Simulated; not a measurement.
Worked calculation: transient enhanced diffusion after implantation: plus-n interstitials, dissolving clusters and loss to the surface. Computed by a small Python program that keeps every step. Command: `OMP_NUM_THREADS=1 python calculate.py 3008639 3008640 out.jsonl ted walk`. One thread of a shared host (Intel(R) Xeon(R) Processor @ 2.30GHz), about 0.01 s of CPU time with the checks. Intermediate numbers are printed to about 6 digits and carried at full precision; extremes and crossings named in words are read from the listed rows.

The implant leaves n Q interstitials in clusters at depth R_p. While clusters last they hold the free interstitials at a supersaturation S = C_I/C_I*; interstitials drain to the surface, and the part f_I of the dopant diffusion that uses interstitials speeds up in proportion to S.

Inputs (values chosen for the exercise, modelled on boron in silicon):

| quantity | value | unit |
|---|---|---|
| dopant prefactor D0 | 0.964 | cm^2/s |
| dopant activation energy E | 3.53 | eV |
| interstitial share f_I of the diffusion | 1 | - |
| prefactor of D_I C_I* | 1.5e+26 | 1/(cm s) |
| activation energy of D_I C_I* | 4.96 | eV |
| prefactor S0 of the supersaturation | 8e-05 | - |
| energy E_S of the supersaturation | 1.73 | eV |
| implant dose Q | 2.8e+13 | 1/cm^2 |
| interstitials kept per ion n | 2 | - |
| depth of the damage R_p | 9.6 | nm |
| surface recombination length L_s | 3.4 | nm |
| starting width of the dopant profile sigma_0 | 3.1 | nm |
| anneal (peak) temperature T | 950 | C |
| hold time t | 500 | s |

Anneal: isothermal.

Constants: k_B = 8.617333262e-05 eV/K.

## Rates at the anneal temperature

D* = D0 exp(-E/(k_B T)); D_I C_I* = P0 exp(-E_I/(k_B T)); S = 1 + S0 exp(E_S/(k_B T)); flux to the surface J = D_I C_I* (S - 1)/(R_p + L_s); D/D* = f_I S + (1 - f_I)/S, taking vacancies as depleted to 1/S. 1 nm = 1e-7 cm. Temperatures in kelvin are T(C) + 273.15.

equilibrium diffusivity D* = 2.74993e-15 cm^2/s

D_I C_I* = 548616 1/(cm s)

supersaturation S = 1075.62

flux J = 4.53504e+14 1/(cm^2 s)

enhancement D/D* = 1075.62

## Duration and total effect at this temperature

The clusters last tau = n Q/J. If they dissolve fully at this T, the extra budget is (D/D* - 1) D* tau.

duration tau = 0.123483 s

extra budget if complete = 3.64909e-13 cm^2

For f_I S well above 1 this is f_I n Q (R_p + L_s) D*/(D_I C_I*) = 3.65e-13 cm^2, which does not depend on S.

## The anneal

Isothermal: T is constant for the time t. Integrate dN/dt = -J while N > 0 from N = n Q, and d(Dt)/dt = D* (D/D*) while N > 0, D* afterwards; sigma^2 = sigma_0^2 + 2 (Dt).

budget (Dt) with the transient = 1.73988e-12 cm^2

budget without it = 1.37497e-12 cm^2

share of interstitials left = 0

final width sigma = 18.9099 nm

width without the transient = 16.8702 nm

The clusters are gone before the end. The budget is 1.27 times the equilibrium one. Caution: a constant S is a simplification: real clusters ripen, so S falls during the anneal; extrinsic diffusion, dopant clustering and the effect of the surface on the dopant profile are ignored.

## Complete anneals at different temperatures

Each row is isothermal and lasts just tau = n Q/J; total budget D* (D/D*) tau, equilibrium part D* tau; sigma^2 = sigma_0^2 + 2 (Dt).

Removing all clusters:

| T (C) | S | tau (s) | total budget (cm^2) | equilibrium part (cm^2) | sigma (nm) |
|---|---|---|---|---|---|
| 700 | 7.28570e+04 | 3.24019e+02 | 1.19083e-11 | 1.63447e-16 | 48.9006 |
| 750 | 2.65857e+04 | 4.93303e+01 | 5.17550e-12 | 1.94672e-16 | 32.3220 |
| 800 | 1.06571e+04 | 8.95015e+00 | 2.43104e-12 | 2.28114e-16 | 22.2670 |
| 850 | 4.63456e+03 | 1.89037e+00 | 1.22146e-12 | 2.63556e-16 | 15.9343 |
| 900 | 2.16402e+03 | 4.55854e-01 | 6.50890e-13 | 3.00778e-16 | 11.8232 |
| 950 | 1.07562e+03 | 1.23483e-01 | 3.65249e-13 | 3.39570e-16 | 9.0917 |
| 1000 | 5.65045e+02 | 3.70630e-02 | 2.14564e-13 | 3.79729e-16 | 7.2473 |
| 1050 | 3.11834e+02 | 1.21836e-02 | 1.31303e-13 | 4.21066e-16 | 5.9892 |
| 1100 | 1.79892e+02 | 4.34308e-03 | 8.33622e-14 | 4.63402e-16 | 5.1266 |

tau falls by a factor 75000 from the first row to the last, with an activation energy near E_I - E_S = 3.23 eV. The total budget goes from 1.19e-11 to 8.34e-14 cm^2: a hotter anneal gives less diffusion, as D*/(D_I C_I*) falls with an energy E_I - E = 1.43 eV. This is why damage is removed hot and fast.

Checks made by the program: budget against direct integration (relative difference below 1e-10).
